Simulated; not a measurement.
Gas equilibrium in the Si-H-Cl system over solid silicon: deposition, etching and selectivity. Changing the temperature T. Computed by a small Python program. Command: `OMP_NUM_THREADS=1 python calculate.py 3030705 3030706 out.jsonl sicl sweep`. One thread of a shared host (Intel(R) Xeon(R) Processor @ 2.30GHz), about 0.4 s of CPU time with the checks.

Ideal gas over pure silicon; species H2, HCl, SiCl4, SiHCl3, SiH2Cl2, SiCl2; Cl2 and SiH4 are negligible. Pressures in bar.

Inputs (values chosen for the exercise, modelled on the Si-H-Cl system):
```
quantity                       value  unit
pressure p                      0.01   bar
source per H2 in the feed y_s   0.13     -
HCl per H2 in the feed y_h     0.043     -
start: log10 p(HCl)/bar           -2     -
largest number of steps           60     -
```

Silicon source: SiCl4.

dH of formation from Si, H2, Cl2 (kJ/mol): HCl -94, SiCl4 -657, SiHCl3 -498.1, SiH2Cl2 -325.1, SiCl2 -170.6

dS of formation (J/(mol K)): HCl 6.09, SiCl4 -128, SiHCl3 -101, SiH2Cl2 -94.4, SiCl2 35.1

Constants: R = 8.314462618 J/(mol K).

Method:
- Per H2: Cl = 4 y_s + y_h, H = 2 + y_h, Si = y_s. Cl/H is conserved; Si/Cl is not.
- K_i = exp[-(dH_i - T dS_i)/(R T)]. Eliminating Cl2 with HCl, a species SiH_a Cl_c has p = K_i K_HCl^(-c) p(HCl)^c p(H2)^((a - c)/2) =: Q_i p(HCl)^c p(H2)^((a - c)/2).
- Two unknowns: for a trial p(HCl), p(H2) follows from the sum of pressures = p; the residual is r = log10[(sum c p)/(2 p(H2) + sum a p)] - log10(Cl/H), the sums running over all species with c chlorine and a hydrogen atoms, HCl included.
- Newton steps in log10 p(HCl) with a backward difference of 1e-6; where no p(H2) fits (a dash) the trial is lowered by 0.5 and later steps stay below it, by halving; the larger root for p(H2) is taken; stop at |r| < 1e-10.
- (Si/Cl) in equilibrium = sum of silicon species/(sum c p). Yield = 1 - (Si/Cl)eq/(Si/Cl)feed: positive for deposition, negative for etching. The feed is at the boundary when y_s/(Cl per H2) equals the equilibrium ratio.

One run for each value:
```
temperature T (K)  equilibrium yield  Si/Cl in equilibrium  share of chlorine as HCl
950                         -0.14772               0.26501                   0.04267
1030                        -0.10799               0.25584                   0.08396
1110                        -0.07423               0.24805                   0.14666
1190                        -0.08398               0.25030                   0.22758
1280                        -0.18110               0.27272                   0.31512
1360                        -0.28377               0.29643                   0.35643
1440                        -0.34369               0.31026                   0.36435
1520                        -0.37675               0.31790                   0.35956
1600                        -0.39981               0.32322                   0.35197
```

Over the rows, equilibrium yield goes from -0.148 through a maximum among these rows, -0.0742 at 1110, to -0.400; Si/Cl in equilibrium goes from 0.265 through a minimum among these rows, 0.248 at 1110, to 0.323; share of chlorine as HCl goes from 0.0427 through a maximum among these rows, 0.364 at 1440, to 0.352.

Caution (rows 950, 1030, 1110): at this temperature surface kinetics limit the rate, and the equilibrium yield only bounds the size of the real one.

Extremes, crossings and ranges named in words are read from the listed rows.
